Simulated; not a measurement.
# Worked calculation: p-channel MOS with a buried SiGe layer: buried and surface channels

A small program, `OMP_NUM_THREADS=1 python calculate.py 2042194 2042195 out.jsonl`; Intel Xeon 2.30GHz, shared host, one thread, about 0.02 s. Printed values are rounded.

Gate, insulator, undoped silicon cap (tc), undoped SiGe layer (tw), n-type body with full ionisation. One permittivity for all semiconductor layers. u is the upward band bending at the top of the SiGe layer, where the buried holes p2 sit as a sheet; the surface holes p1 sit at the insulator. Each sheet is one two-dimensional band: p = D Vt ln(1 + exp(eta)), D = m m0 q/(pi hbar^2). E0 = Eg - Vt ln(Nc/Nd) is the height of the Fermi level above the valence edge in the neutral body. Cox = eps0 eox/tox.

Parameters, values chosen for the exercise; band and dielectric values close to those of silicon: temperature T = 250 K; band gap Eg = 1.12 eV; relative permittivity eps_r = 11.9; conduction-band density of states at T Nc = 2.11e19 cm^-3; relative permittivity of the gate insulator (close to hafnium oxide) eox = 21.9; insulator thickness tox = 6 nm; donor density of the body below the channel Nd = 4.6e16 cm^-3; flat-band voltage Vfb = 0.35 V; germanium fraction of the buried layer x = 0.37; valence-band offset per unit of x kv = 0.83 eV; silicon cap thickness tc = 5.5 nm; thickness of the SiGe layer tw = 7.9 nm; density-of-states mass of holes at the surface m1 = 0.6 m0; density-of-states mass of holes in the SiGe m2 = 0.32 m0; hole mobility at the surface u1 = 100 cm^2/(V s); hole mobility in the SiGe u2 = 250 cm^2/(V s); quantisation energy, taken equal in both channels Eq = 0.03 eV; gate voltage Vg = -1.26 V.

Constants: q = 1.602176634e-19 C, kB = 1.380649e-23 J/K, hbar = 1.054571817e-34 J s, m0 = 9.1093837015e-31 kg, Vt = kB T/q, eps0 = 8.8541878128e-14 F/cm where lengths are in cm. Results are converted to the units shown.

Range of the model: Fixed quantisation energies and sheet charges are rough: real levels rise with the field, and thin caps let the two channels merge.

## Starting value

u = 0.79 V.

u at the start = 0.79 V

## Iteration 1: new u

Depletion below the SiGe: u - Vt = q Nd W^2/(2 eps0 eps_r) + q Nd W tw/(eps0 eps_r); N_dep = Nd W; eta2 = (u + kv x - Eq - E0)/Vt; us = u + q (N_dep + p2) tc/(eps0 eps_r); eta1 = (us - Eq - E0)/Vt; Vg = Vfb - us - q (N_dep + p1 + p2)/Cox. Newton step u(new) = u - (Vg(u) - Vg)/s, s = dVg/du by central differences over 1e-6 V.

W = 140.541 nm
N_dep = 6.46489e11 cm^-2
p2 = 1.06493e13 cm^-2
us = 1.73470 V
p1 = 1.79640e14 cm^-2
Vg(u) = -10.8505 V
s = -166.782
u after iteration 1 = 0.732497 V

## Iteration 2: new u

As before.

W = 134.896 nm
N_dep = 6.20520e11 cm^-2
p2 = 3.78967e12 cm^-2
us = 1.10133 V
p1 = 2.10048e13 cm^-2
Vg(u) = -2.01130 V
s = -126.308
u after iteration 2 = 0.726549 V

## Course of the iteration

Stop when the step is below 1e-10 V, or after 40 iterations.

Course of the iteration:
```
iteration  u before the step (V)   step (V)
1                           0.79    -0.0575
2                       0.732497   -5.95e-3
3                       0.726549   -6.61e-4
4                       0.725888   -1.95e-5
5                       0.725868   -1.81e-8
6                       0.725868  -1.58e-14
```

Converged in 6 iterations.

## Hole sheets and mean mobility

converged u = 0.725868 V

Depletion below the SiGe: u - Vt = q Nd W^2/(2 eps0 eps_r) + q Nd W tw/(eps0 eps_r); N_dep = Nd W; eta2 = (u + kv x - Eq - E0)/Vt; us = u + q (N_dep + p2) tc/(eps0 eps_r); eta1 = (us - Eq - E0)/Vt; Vg = Vfb - us - q (N_dep + p1 + p2)/Cox. Share p2/(p1 + p2); mean mobility (u1 p1 + u2 p2)/(p1 + p2); field in the cap q (N_dep + p2)/(eps0 eps_r).

p2 = 3.16924e12 cm^-2
p1 = 7.65920e12 cm^-2
share in the SiGe = 29.2678 %
mean mobility = 143.902 cm^2/(V s)
field in the cap = 0.575806 MV/cm
drop across the cap = 0.316693 V

The drop across the cap is 1.03 of the offset kv x = 0.307 eV, so the surface is the deeper well for holes.
